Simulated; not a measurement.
Heavy doping: band filling, gap narrowing, band tails and the effective intrinsic density. Changing the electron mass m_e. Computed by a small Python program. Command: `OMP_NUM_THREADS=1 python calculate.py 3004902 3004903 out.jsonl gapnarrow sweep`. One thread of a shared host (Intel(R) Xeon(R) Processor @ 2.30GHz), about 0.05 s of CPU time with the checks.

An n-type crystal above its Mott density, with all dopants ionised: n = N_D - N_A, ionised centres N_I = N_D + N_A. Valleys are taken as spherical with mass m_e.

Inputs (values chosen for the exercise, modelled on AlN):
```
quantity                    value   unit
gap E_g                      5.91     eV
valleys M_c                     1      -
hole mass m_h                2.51    m_0
dielectric constant eps      8.75      -
donor density N_D           3e+19  cm^-3
compensation ratio N_A/N_D      0      -
temperature T                 400      K
```

Conduction band: non-parabolic (Kane).

Constants: a_0 = 0.529177210903 angstrom; Ry = 13.605693123 eV; k_B = 8.617333262e-05 eV/K; hbar^2/(2 m_0) = 3.80998212 eV angstrom^2; e = 1.602176634e-19 C; eps_0 = 8.8541878128e-12 F/m; e^2/(4 pi eps_0) = 14.39964548 eV angstrom.

Method:
- n = N_D (1 - ratio); Ry* = Ry m_e/eps^2, a* = a_0 eps/m_e; r_s = (3/(4 pi n))^(1/3)/a*; k_F = (3 pi^2 n/M_c)^(1/3); Mott density (0.26/a*)^3.
- n = M_c (1/(2 pi^2)) (m_e/(hbar^2/2m_0))^(3/2) int sqrt(E (1 + aE)) (1 + 2 aE) f dE with a = (1 - m_e)^2/E_g, f = 1/(1 + exp((E - E_F)/k_B T)); trapezoid rule in t = sqrt(E/k_B T), step 0.02 up to 12; E_F by bisection from the band edge.
- At T = 0, E_F (1 + a E_F) = (hbar^2/2m_0) k_F^2/m_e; dn/dE_F uses f (1 - f)/k_B T in place of f.
- Screening: q^2 = (e/(eps eps_0)) dn/dE_F. Exchange lowers the conduction band by (1/pi) k_F e^2/(4 pi eps_0 eps) (T = 0 Hartree-Fock at k_F, taken as a rigid shift). Screening raises the valence band by (q/2) e^2/(4 pi eps_0 eps) (static Coulomb hole). The narrowing is the sum; electron correlation and carrier-ion shifts are left out. Root-mean-square potential of randomly placed ions: V_rms = (e^2/(4 pi eps_0 eps)) sqrt(2 pi N_I/q).
- Absorption edge of a direct gap, from the valence band at k_F (T = 0 value) to the Fermi level: E_g - narrowing + E_F + (hbar^2/2m_0) k_F^2/m_h, k_F = (3 pi^2 n)^(1/3); the shift is the edge less E_g. n p/n_i^2 = exp(narrowing/k_B T) x (n/N) exp(-E_F/k_B T), N being the limit of n exp(-E_F/k_B T) far below the edge (taken at E_F = -12 k_B T); apparent narrowing = k_B T ln(n p/n_i^2).

One run for each value; columns: (1) electron mass m_e (m_0); (2) E_F above the band edge (meV); (3) gap narrowing (meV); (4) screening length 1/q (angstrom); (5) apparent narrowing (meV):
```
(1)      (2)     (3)     (4)      (5)
0.11  303.54   96.26  17.924  -102.47
0.14  239.30  101.45  16.104   -45.47
0.18  185.48  107.44  14.415     1.39
0.24  136.73  114.89  12.749    42.80
0.31  102.13  121.84  11.511    71.18
0.39   76.37  128.04  10.592    91.36
```

Over the rows, E_F above the band edge (meV) falls from 304 to 76.4 (exponent d ln y / d ln x -0.99 between the first rows and -1.3 between the last); gap narrowing (meV) rises from 96.3 to 128 (exponent d ln y / d ln x about 0.22 throughout); screening length 1/q (angstrom) falls from 17.9 to 10.6 (exponent d ln y / d ln x -0.44 between the first rows and -0.36 between the last). At the low end the exponent of E_F above the band edge is -0.99, close to -1: the exponent of E_F = hbar^2 k_F^2/2m.  Left out: 0.510 (E_F is less than 2 k_B T above the edge). Left out: 0.660 (the density is below the Mott density).

Caution (rows 0.110, 0.140, 0.180, 0.240): the screening length is well below a*, where static Thomas-Fermi screening overstates the Coulomb hole. Caution (rows 0.310, 0.390): r_s is above 1.2, where these high-density terms are rough.
